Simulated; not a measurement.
Which input was changed? Model: non-radiative capture by multiphonon emission, one effective mode. Computed by a small Python program. Command: `OMP_NUM_THREADS=1 python calculate.py 3012340 3012341 out.jsonl capture which`. One thread of a shared host (Intel(R) Xeon(R) Processor @ 2.30GHz), about 0.2 s of CPU time with the checks.

The initial state (free carrier plus empty centre) lies dE above the final state; both have the same frequency and are displaced by dQ.

Inputs (values chosen for the exercise, with mass, screening and phonons like those of GaN): energy released dE = 1.19 eV; phonon energy hbar omega = 56 meV; Huang-Rhys factor S = 10.7; electron-phonon coupling W = 0.029 eV/(u^(1/2) angstrom); cell volume V = 1590 angstrom^3; degeneracy g = 4; broadening b = 44 meV; carrier mass m = 0.199 m_0; temperature T = 300 K; defect density N_t = 2e+15 cm^-3.

Centre: neutral.

Constants: hbar^2/u = 4.18015928e-03 eV angstrom^2; k_B = 8.617333262e-05 eV/K; hbar = 6.582119569e-16 eV s; k_B = 1.380649e-23 J/K; m_0 = 9.1093837015e-31 kg.

Method:
- dQ = sqrt(2 S (hbar^2/u)/hbar omega); relaxation energy lambda = S hbar omega; phonons needed P = dE/hbar omega; classical barrier E_b = (dE - lambda)^2/(4 lambda); occupation n = 1/(exp(hbar omega/k_B T) - 1).
- Huang-Rhys weight for a net emission of p phonons: L_p = exp(-S (2n + 1)) ((n + 1)/n)^(p/2) I_p(2 S sqrt(n (n + 1))), I_p the modified Bessel function.
- M_p = sum_m w_m <m_i|Q|(m + p)_f>^2 with Q counted from the final minimum and Boltzmann weights w_m for m = 0..24; <m_i|Q|k_f> = sqrt((hbar^2/u)/(2 hbar omega)) [sqrt(k) <m|k-1> + sqrt(k+1) <m|k+1>], with overlaps of oscillators displaced by d = sqrt(2 S) summed on 1500 points from -16 to 16 + d.
- The delta function is a Gaussian of standard deviation b at dE - p hbar omega.
- C_0 = V (2 pi/hbar) g W^2 sum_p M_p Gaussian_p. The sum runs over the seven p from round(P) - 3 to round(P) + 3; 1 angstrom^3 = 1e-24 cm^3.
- For a neutral centre the Sommerfeld factor is 1.
- C = s C_0; v = sqrt(3 k_B T/m); sigma = C/v; tau = 1/(C N_t).

Task: One of these inputs alone was changed, within the range given: energy released dE (0.595 to 2.38); electron-phonon coupling W (0.0145 to 0.058); temperature T (150 to 600); defect density N_t (1e+15 to 4e+15). Which one, and to what value?

Results:
```
run     capture coefficient C (cm^3/s)  cross-section sigma (cm^2)  Sommerfeld factor s
before                    9.402133e-09                3.591158e-16                    1
after                     1.372796e-08                4.507252e-16                    1
```

Result:

Each candidate set to reproduce capture coefficient C, and what it then gives:
```
candidate                                            range searched  value needed  cross-section sigma (cm^2)  Sommerfeld factor s
energy released dE (eV)                               0.595 to 2.38         1.150                  5.2434e-16                    1
electron-phonon coupling W (eV/(u^(1/2) angstrom))  0.0145 to 0.058       0.03504                  5.2434e-16                    1
temperature T (K)                                        150 to 600         406.0                  4.5073e-16                    1
defect density N_t (cm^-3)                           1e+15 to 4e+15     no effect                           -                    -
```

Only temperature T fits every result: it went from 300 to 406 K. The next best candidate, energy released dE, misses one result by 16 %.
